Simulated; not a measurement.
Inside a calculation. Model: Schottky barrier with interface states (Cowley-Sze model), image lowering and contact resistance. Computed by a small Python program that keeps every step. Command: `OMP_NUM_THREADS=1 python calculate.py 3006707 3006708 out.jsonl pinning walk`. One thread of a shared host (Intel(R) Xeon(R) Processor @ 2.30GHz), about 0.01 s of CPU time with the checks. Intermediate numbers are printed to about 7 digits and carried at full precision; extremes and crossings named in words are read from the listed rows.

An n-type semiconductor under a metal. The barrier lies between the Schottky-Mott limit phi_M - chi and the Bardeen limit E_g - E_n, E_n being the neutrality level of the interface states; the space-charge term of the full Cowley-Sze expression is left out.

Inputs (values chosen for the exercise, with gap, mass and screening modelled on ZnSe):

| quantity | value | unit |
|---|---|---|
| gap E_g | 2.69 | eV |
| electron affinity chi | 4.12 | eV |
| metal work function phi_M | 4.82 | eV |
| neutrality level E_n above the valence band | 0.645 | eV |
| interface-state density D | 8.9e+12 | cm^-2 eV^-1 |
| dipole layer thickness delta | 0.4 | nm |
| dipole layer constant eps_i | 2 | - |
| dielectric constant eps_s | 9.05 | - |
| electron mass m_e | 0.156 | m_0 |
| valleys M_c | 1 | - |
| donor density N | 6.5e+15 | cm^-3 |
| temperature T | 300 | K |
| reverse bias V_r | 4.8 | V |

Pinning factor from: interface states.

Constants: e = 1.602176634e-19 C; eps_0 = 8.8541878128e-12 F/m; k_B = 8.617333262e-05 eV/K; m_0 = 9.1093837015e-31 kg; k_B = 1.380649e-23 J/K; h = 6.62607015e-34 J s; hbar = 1.054571817e-34 J s.

## Pinning factor and barrier

S = 1/(1 + e^2 D delta/(eps_i eps_0)); for D per eV, e^2 D is the number e x D in SI units, with 1 cm^-2 = 1e4 m^-2. phi_B = S (phi_M - chi) + (1 - S)(E_g - E_n); the hole barrier is E_g - phi_B.

pinning factor S = 0.7563763

Schottky-Mott barrier = 0.7 eV

Bardeen barrier = 2.045 eV

barrier phi_B = 1.027674 eV

hole barrier = 1.662326 eV

The contact is weakly pinned: the barrier follows the metal.

## Depletion layer and image lowering under reverse bias

N_c = 2 M_c (2 pi m_e k_B T/h^2)^(3/2); xi = E_c - E_F solves N = N_c F_1/2(-xi/k_B T) (bisection; full ionisation). F_1/2(eta) = (2/sqrt(pi)) int_0^infinity sqrt(x)/(1 + exp(x - eta)) dx, by the trapezoid rule in t = sqrt(x) with step 0.02 up to t = 12 (for eta < -12 by exp(eta) - exp(2 eta)/2^(3/2)). V_bi = phi_B - xi; W = sqrt(2 eps_s eps_0 (V_bi + V_r - k_B T/e)/(e N)); field at the metal E_m = e N W/(eps_s eps_0); image lowering sqrt(e E_m/(4 pi eps_s eps_0)).

N_c = 1.546176e+18 cm^-3

xi = 0.1414169 eV

built-in voltage V_bi = 0.8862570 V

depletion width W = 933.3092 nm

field E_m = 121297.5 V/cm

image lowering = 0.04393166 eV

## Thermionic current

A* = 4 pi e m_e M_c k_B^2/h^3 (a simple valley count); J_s = A* T^2 exp(-phi/k_B T). J_0 uses phi_B; the reverse current uses phi_B less the image lowering, times 1 - exp(-V_r/k_B T).

Richardson constant A* = 18.74702 A cm^-2 K^-2

J_0 = 9.183604e-12 A/cm^2

thermionic reverse current = 5.023802e-11 A/cm^2

Image lowering raises the reverse current by a factor 5.47.

## Tunnelling scale and contact resistivity

E_00 = (e hbar/2) sqrt(N/(m_e eps_s eps_0)), E_0 = E_00 coth(E_00/k_B T); scaling form of the contact resistivity rho_c = (k_B/(e A* T)) exp(phi_B/E_0), which is the thermionic result when E_00 << k_B T and keeps only the leading exponential of tunnelling when E_00 >> k_B T; image lowering is left out of it.

E_00 = 0.001259788 eV

E_00/k_B T = 0.04873077

E_0 = 0.02587246 eV

contact resistivity rho_c = 2.727899e+09 ohm cm^2

With the usual bounds 0.5 and 5 on E_00/k_B T the regime is thermionic emission; so large a rho_c means a blocking contact.

## Choosing the metal

The formulas are those given above.

Against work function:

| phi_M (eV) | Schottky-Mott (eV) | phi_B (eV) | J_0 (A/cm^2) | rho_c (ohm cm^2) |
|---|---|---|---|---|
| 4.12 | 0.00 | 0.498211 | 7.204548e-03 | 3.534017e+00 |
| 4.35 | 0.23 | 0.672177 | 8.611869e-06 | 2.940809e+03 |
| 4.58 | 0.46 | 0.846144 | 1.029409e-08 | 2.447175e+06 |
| 4.81 | 0.69 | 1.020110 | 1.230492e-11 | 2.036400e+09 |
| 5.03 | 0.91 | 1.186513 | 1.970766e-14 | 1.265017e+12 |
| 5.26 | 1.14 | 1.360479 | 2.355731e-17 | 1.052675e+15 |
| 5.49 | 1.37 | 1.534446 | 2.815895e-20 | 8.759767e+17 |
| 5.72 | 1.60 | 1.708413 | 3.365946e-23 | 7.289382e+20 |

A span of 1.60 eV in work function moves the barrier by 1.210 eV (slope S = 0.756) and rho_c by 20.3 decades. The barrier equals its Schottky-Mott value only at phi_M = chi + E_g - E_n = 6.17 eV, where the interface states are neutral (beyond the work function of any metal).

## Doping the contact

Regimes: thermionic below E_00/k_B T = 0.5, field emission above 5.

Against doping:

| N (cm^-3) | 1e10/sqrt(N) | E_00/k_B T | rho_c (ohm cm^2) | regime |
|---|---|---|---|---|
| 1.00e+16 | 1.000000e+02 | 6.044308e-02 | 2.682178e+09 | thermionic emission |
| 1.00e+17 | 3.162278e+01 | 1.911378e-01 | 1.746898e+09 | thermionic emission |
| 1.00e+18 | 1.000000e+01 | 6.044308e-01 | 4.118437e+07 | thermionic-field emission |
| 3.00e+18 | 5.773503e+00 | 1.046905e+00 | 1.142715e+05 | thermionic-field emission |
| 1.00e+19 | 3.162278e+00 | 1.911378e+00 | 6.777308e+00 | thermionic-field emission |
| 3.00e+19 | 1.825742e+00 | 3.310604e+00 | 2.433633e-03 | thermionic-field emission |
| 1.00e+20 | 1.000000e+00 | 6.044308e+00 | 1.100411e-05 | field emission |
| 3.00e+20 | 5.773503e-01 | 1.046905e+01 | 6.829459e-07 | field emission |
| 1.00e+21 | 3.162278e-01 | 1.911378e+01 | 1.226169e-07 | field emission |

Over the thermionic rows rho_c changes by a factor 1.5 only, and then it falls fast, by 16.3 decades in all; in field emission ln rho_c is linear in 1/sqrt(N). It stays above 1e-7 ohm cm^2 at every listed doping.

Checks made by the program: charge in the layer against the field (relative difference below 1e-10).
